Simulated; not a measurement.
Worked calculation: electron mobility of a polar semiconductor by Rode's iterative solution of the Boltzmann equation. Computed by a small Python program that keeps every step. Command: `OMP_NUM_THREADS=1 python calculate.py 3015258 3015259 out.jsonl rode walk`. One thread of a shared host (Intel(R) Xeon(R) Processor @ 2.30GHz), about 0.01 s of CPU time with the checks. Intermediate numbers are printed to about 6 digits and carried at full precision; extremes and crossings named in words are read from the listed rows.

The distribution is f(E) + e F l(E) (-df/dE) cos(theta) for a weak field F, theta counted from the force; l(E) is a mean free path. Elastic processes enter by their momentum rate, polar optical phonons by out- and in-scattering terms. One valley only: where upper valleys lie close, measured mobilities are lower. The density n is prescribed, even where a narrow-gap material would have more intrinsic carriers.

Inputs (values chosen for the exercise, modelled on 4H-SiC): effective mass m = 0.357 m_0; non-parabolicity alpha = 0.33 1/eV; static permittivity eps_s = 9.7; high-frequency permittivity eps_inf = 6.5; density rho = 3210 kg/m^3; sound velocity v_l = 13400 m/s; acoustic deformation potential D_A = 12 eV; optical phonon energy hbar w = 122 meV; piezoelectric coupling K = 0.015; electron density n = 2.8e+18 1/cm^3; compensation ratio C = 0; temperature T = 300 K; grid points per phonon energy s = 10; iteration cap = 200.

Band: Kane. Elastic processes: acoustic, piezoelectric, impurity.

Constants: k_B = 8.617333262e-05 eV/K; m_0 = 9.1093837015e-31 kg; e = 1.602176634e-19 C; hbar = 1.054571817e-34 J s; eps_0 = 8.8541878128e-12 F/m; k_B = 1.380649e-23 J/K; hbar = 6.582119569e-16 eV s.

## Fermi level and screening

Kane band: hbar^2 k^2/(2 m) = E (1 + alpha E), speed v = hbar k/(m (1 + 2 alpha E)), states per spin, volume and energy g(E) = m k (1 + 2 alpha E)/(2 pi^2 hbar^2); overlap factors are set to 1. Masses are multiplied by m_0 and all formulas are in SI units. The reduced Fermi level eta = E_F/(k_B T) solves n = 2 Z int g f dE with f = 1/(1 + exp(x - eta)) (Z = 1 unless valleys are given); screening length L_s = sqrt(eps_s eps_0 k_B T/(e^2 dn/deta)), dn/deta = 2 Z int g f (1 - f) dE. Integrals over x = E/(k_B T) use 160 Gauss-Legendre points in u = sqrt(x) from 0 to sqrt(max(eta, 0) + 32). N_I = n (1 + C)/(1 - C).

reduced Fermi level eta = -0.505049

screening length L_s = 2.40946 nm

ionised impurity density N_I = 2.80e+18 1/cm^3

## Rates on one ladder of the grid

Phonon occupation N_q = 1/(exp(hbar w/(k_B T)) - 1). Acoustic deformation potential (elastic, equipartition, absorption and emission together): 1/tau = 2 pi k_B T D_A^2 g(E)/(hbar rho v_l^2). Piezoelectric (elastic, unscreened, momentum relaxation): 1/tau = e^2 K^2 k_B T m (1 + 2 alpha E)/(2 pi eps_s eps_0 hbar^3 k), with alpha = 0 for a parabolic band. Singly charged impurities, momentum relaxation: 1/tau = N_I e^4 m (1 + 2 alpha E) Phi/(8 pi (eps_s eps_0)^2 hbar^3 k^3), with alpha = 0 for a parabolic band. Brooks-Herring: Phi = ln(1 + b) - b/(1 + b), b = 4 k^2 L_s^2. Polar optical, unscreened: W = e^2 w (1/eps_inf - 1/eps_s) m (1 + 2 alpha E') ln|(k + k')/(k - k')| / (4 pi eps_0 hbar^2 k), times N_q for absorption (E' = E + hbar w) and N_q + 1 for emission (E' = E - hbar w > 0), with alpha = 0 for a parabolic band; mean cosine of the angle <cos> = (k^2 + k'^2)/(2 k k') - 1/ln|(k + k')/(k - k')|. Energy grid E_j = (j + 1/2) hbar w/s, j = 0, 1, ..., up to (max(eta, 0) + 18) k_B T, so that E_j +/- hbar w are grid points; l = 0 beyond the grid; integrals are sums times the spacing. With f' = f(E'): out-scattering S_o = sum over absorption and emission of W (1 - f')/(1 - f); nu = sum of elastic rates; the in-scattering weights are c+ = W_abs <cos> (1 - f')/(1 - f) for E' = E + hbar w and c- likewise for emission.

Points j = s/2, s/2 + s, ... (the first seven rungs, or as many as the grid holds), rates in 1e12/s:
```
E (meV)  v (m/s)       nu      S_o        c+       c-
67.1      248937  12.2186   1.1204  0.448655   0.0000
189.1     395553   7.0206  63.4364  0.547475  24.9971
311.1     482346   7.0021  82.0068  0.587051  43.7845
433.1     543132   7.8135  86.6953  0.608092  51.3414
```

Points one phonon energy apart are coupled only to each other, so the grid falls into s independent ladders.

## The first two iterations on one ladder of the grid

Iteration: l_new(E) = [v(E) + c+ l(E + hbar w) + c- l(E - hbar w)]/(nu + S_o), from l = 0.

l after iteration 1 (nm): [18.6623, 5.6141, 5.4191, 5.7469]

l after iteration 2 (all rungs but the last shown) (nm): [18.8512, 12.2773, 8.2186]

In-scattering lengthens l on the lowest rung by 1.0 % and on the second by 118.7 % in this step.

## The whole iteration

mu = e sum g v l f (1 - f) / (3 k_B T sum g f) over the grid; stop when mu changes by less than 1e-8 of itself.

Course of the iteration:
```
iteration  mu (cm^2/(V s))  relative change
1                  287.155      1.00000e+00
2                  293.502      2.16239e-02
3                  297.091      1.20816e-02
4                  297.187      3.23127e-04
5                  297.255      2.27305e-04
6                  297.256      5.80125e-06
7                  297.258      4.71878e-06
8                  297.258      1.12981e-07
9                  297.258      1.02727e-07
10                 297.258      2.33874e-09
```

mobility mu = 297.258 cm^2/(V s)

iterations = 10

Converged in 10 iterations; mu rises at every step, from 287.2 to 297.3, since each step returns more of the forward-scattered current.

## Approximations against the iterative solution

Self-energy RTA: l = v/(nu + S_o), the first iteration. Momentum RTA: l = v/(nu + S_o - c+ v(E + hbar w)/v - c- v(E - hbar w)/v), listed only where the denominator is positive on the whole grid. The polar-only value solves the same system with nu = 0; the elastic value takes l = v/nu.

Mobilities:
```
method                              mu (cm^2/(V s))  deviation (%)
iterative solution                           297.26           0.00
self-energy RTA                              287.16          -3.40
momentum RTA                                 304.07           2.29
polar phonons alone, exact                  4259.49        1332.93
elastic processes alone                      366.39          23.26
Matthiessen's rule on the last two           337.37          13.49
```

self-energy RTA mobility = 287.155 cm^2/(V s)

polar-phonon mobility = 4259.49 cm^2/(V s)

elastic mobility = 366.389 cm^2/(V s)

error of the self-energy RTA = -3.39865 %

The self-energy RTA is 3.4 % low: it counts every polar event as a full loss of current, a small error here because elastic scattering dominates. Here hbar w/k_B T = 4.72. Matthiessen's rule is 13.5 % high. The momentum RTA deviates by +2.3 %.

Checks made by the program: iterated mobility against a direct solution of the banded linear system (relative difference 2e-09).
